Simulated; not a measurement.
Capacitances from the charging energies.

Question. A double dot with total capacitances C1, C2 and mutual capacitance Cm has EC1 = q^2 C2/(C1 C2 - Cm^2), EC2 = q^2 C1/(C1 C2 - Cm^2), ECm = q^2 Cm/(C1 C2 - Cm^2). Find C1, C2 and Cm.

Constants: q = 1.602176634e-19 C. Results are converted to the units shown.

EC1, EC2 and ECm (meV): 16.207999  17.857171  2.3052952

Answer. The capacitance matrix is q^2 times the inverse of the energy matrix.

C1 = 10.07 aF
C2 = 9.140 aF
Cm = 1.300 aF

Computed by a small program: `OMP_NUM_THREADS=1 python calculate.py 2470028 2470029 out.jsonl`, one thread of a shared Intel Xeon 2.30GHz, about 0.01 s for the whole run.
